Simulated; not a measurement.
Changing the gas ratio supplied, reducing over oxidising: Ellingham lines: oxide stability, oxygen pressures, gas ratios and reactions at interfaces. Computed by a small Python program. Command: `OMP_NUM_THREADS=1 python calculate.py 3006982 3006983 out.jsonl elling sweep`. One thread of a shared host (Intel(R) Xeon(R) Processor @ 2.30GHz), about 0.01 s of CPU time with the checks.

dG = dH - T dS with constant dH and dS, pure solids at unit activity unless said otherwise, pressures in bar. The gas reaction is 2 H2 + O2 -> 2 H2O. Melting, changes of phase, lower oxides and carbides, which would bend or add lines, are left out.

Inputs (values chosen for the exercise, modelled on TiO2 (oxide 1) and CoO (oxide 2)):
```
quantity                 value       unit
dH of oxide 1           -948.8  kJ/mol O2
dS of oxide 1             -183  J/(mol K)
dH of oxide 2           -471.6  kJ/mol O2
dS of oxide 2             -142  J/(mol K)
dH of the gas reaction    -492  kJ/mol O2
dS of the gas reaction    -110  J/(mol K)
temperature T             1125          K
```

Reactions per mole of O2: Ti + O2 -> oxide 1; 2 Co + O2 -> oxide 2. Gas buffer: H2/H2O.

Constants: R = 8.314462618 J/(mol K).

Method. dG = dH - T dS; metal and oxide coexist at log10 p(O2) = dG/(R T ln 10). log10 p(O2) of the gas = dG_gas/(R T ln 10) - 2 log10(ratio); an oxide is in equilibrium with the ratio log10 r* = (dG_gas - dG_oxide)/(2 R T ln 10).

One run for each value:
```
gas ratio supplied, reducing over oxidising  log10 p(O2) of the gas  log10 p(O2) of oxide 1  log10 p(O2) of oxide 2
1.00e-03                                                     -11.10                  -34.49                  -14.48
3.00e-02                                                     -14.05                  -34.49                  -14.48
1.00e+00                                                     -17.10                  -34.49                  -14.48
3.00e+01                                                     -20.05                  -34.49                  -14.48
1.00e+03                                                     -23.10                  -34.49                  -14.48
3.00e+04                                                     -26.05                  -34.49                  -14.48
1.00e+06                                                     -29.10                  -34.49                  -14.48
3.00e+07                                                     -32.05                  -34.49                  -14.48
1.00e+09                                                     -35.10                  -34.49                  -14.48
```

Over the rows, log10 p(O2) of the gas falls from -11.1 to -35.1; log10 p(O2) of oxide 1 does not change; log10 p(O2) of oxide 2 does not change. Each decade of the ratio moves p(O2) of the gas by two decades; the gas reduces an oxide once its p(O2) lies below that of the oxide.
